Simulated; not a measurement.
# Changing the wafer thickness d

Model: interstitial-substitutional diffusion of a fast metal impurity in a wafer (kick-out and dissociative mechanisms). Computed by a small Python program. Command: `OMP_NUM_THREADS=1 python calculate.py 3006062 3006063 out.jsonl kickout sweep`. One thread of a shared host (Intel(R) Xeon(R) Processor @ 2.30GHz), about 0.9 s of CPU time with the checks.

The metal moves as an interstitial A_i and dissolves on lattice sites either by kicking out a self-interstitial (A_i = A_s + I) or by filling a vacancy (A_i + V = A_s). With A_i at its solubility, local equilibrium and c = C_s/C_s*, self-interstitials and vacancies obey C_I/C_I* = 1/c and C_V/C_V* = c.

Inputs (values chosen for the exercise, loosely like those of a heavy transition metal in silicon):
```
quantity                            value      unit
prefactor of D_i C_i*             5.8e+22  1/(cm s)
energy of D_i C_i*                   3.11        eV
prefactor of D_I C_I*             1.2e+26  1/(cm s)
energy of D_I C_I*                   4.92        eV
prefactor of D_V C_V*             4.1e+22  1/(cm s)
energy of D_V C_V*                   4.13        eV
prefactor of the solubility C_s*  3.5e+24    1/cm^3
energy of C_s*                        2.1        eV
temperature T                         850         C
time t                              22000         s
```

Constants: k_B = 8.617333262e-05 eV/K.

Method:
- Each transport product and the solubility is prefactor x exp(-energy/(k_B T)). D_A = D_i C_i*/C_s*, D_K = D_I C_I*/C_s*, D_F = D_V C_V*/C_s*.
- Temperatures in kelvin are T(C) + 273.15.
- Pure kick-out: the centre rises as c_m = (2/d) sqrt(pi D_K t) while c_m is small. Pure dissociative or sink-rich cases give erfc profiles with depth 2 sqrt(D_F t) or 2 sqrt(D_A t). The short time that the interstitial metal needs to fill the wafer is neglected.
- In defect-free silicon dc/dt = d/dx [(D_K/c^2 + D_F) dc/dx], c = 1 at both faces.
- Numerical solution on half the wafer: 70 cells graded towards the face (edges at (d/2)(j/70)^2.5), flux = -gradient of the potential u = -D_K/c + D_F c, start c = 1e-4, stiff integration with tolerance 1e-6; results hold three digits (further zeros are padding). Metal per area = 2 C_s* x integral of c over the half wafer.

One run for each value:
```
wafer thickness d (um)  centre value c, numerical  centre value c_m, closed form  metal dissolved per area (1/cm^2)
100                                        0.1470                        0.14503                           3.49e+12
150                                        0.0976                        0.09668                           3.75e+12
250                                        0.0583                        0.05801                           4.05e+12
400                                        0.0364                        0.03626                           4.31e+12
600                                        0.0242                        0.02417                           4.52e+12
900                                        0.0161                        0.01611                           4.73e+12
1400                                       0.0104                        0.01036                           4.94e+12
```

What does the table show, and why?

Over the rows, centre value c, numerical falls from 0.147 to 0.0104 (exponent d ln y / d ln x about -1.0 throughout); centre value c_m, closed form falls from 0.145 to 0.0104 (exponent d ln y / d ln x about -1.00 throughout); metal dissolved per area (1/cm^2) rises from 3.49e12 to 4.94e12 (exponent d ln y / d ln x 0.18 between the first rows and 0.098 between the last). The exponent of centre value c, numerical stays between -1.01 and -0.99, near -1: the faces are the only sinks.
